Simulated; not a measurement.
Ellingham lines: oxide stability, oxygen pressures, gas ratios and reactions at interfaces: one step, computed by a small program. Command: `OMP_NUM_THREADS=1 python calculate.py 3002972 3002973 out.jsonl elling walk`. One thread of a shared host (Intel(R) Xeon(R) Processor @ 2.30GHz), about 0.01 s of CPU time with the checks.

dG = dH - T dS with constant dH and dS, pure solids at unit activity unless said otherwise, pressures in bar. The gas reaction is 2 CO + O2 -> 2 CO2. Melting, changes of phase, lower oxides and carbides, which would bend or add lines, are left out.

Problem. Displacement at an interface. Metal 2 + oxide 1 -> metal 1 + oxide 2 has dG_x = dG_2 - dG_1 per mole of O2 moved. With metal 1 dissolved at activity a the reaction gains n R T ln a; it is at equilibrium for log10 a* = -dG_x/(n R T ln 10). The lines cross at T_x = (dH_2 - dH_1)/(dS_2 - dS_1).

Inputs (values chosen for the exercise, modelled on Ta2O5 (oxide 1) and Cr2O3 (oxide 2)):

| quantity | value | unit |
|---|---|---|
| dH of oxide 1 | -814.8 | kJ/mol O2 |
| dS of oxide 1 | -167 | J/(mol K) |
| dH of oxide 2 | -749 | kJ/mol O2 |
| dS of oxide 2 | -169 | J/(mol K) |
| metal atoms per O2 in oxide 1, n | 0.8 | - |
| activity of metal 1 in an alloy | 0.041 | - |
| temperature T | 950 | K |

Reactions per mole of O2: 4/5 Ta + O2 -> oxide 1; 4/3 Cr + O2 -> oxide 2.

dG of oxide 2 = -588.45 kJ/mol O2

dG of oxide 1 = -656.15 kJ/mol O2

Constants: R = 8.314462618 J/(mol K).

Give: dG_x, pure metals; dG_x at the activity a; log10 a*; crossing temperature T_x.

Solution.

dG_x, pure metals = 67.7 kJ/mol O2

dG_x at the activity a = 47.516 kJ/mol O2

log10 a* = -4.6529

Crossing temperature T_x: none between 300 and 2500 K

Oxide 1 is stable against metal 2, which can dissolve metal 1 only up to the activity 10^-4.7. Compounds of the two metals and mixed oxides are left out and can change the verdict.
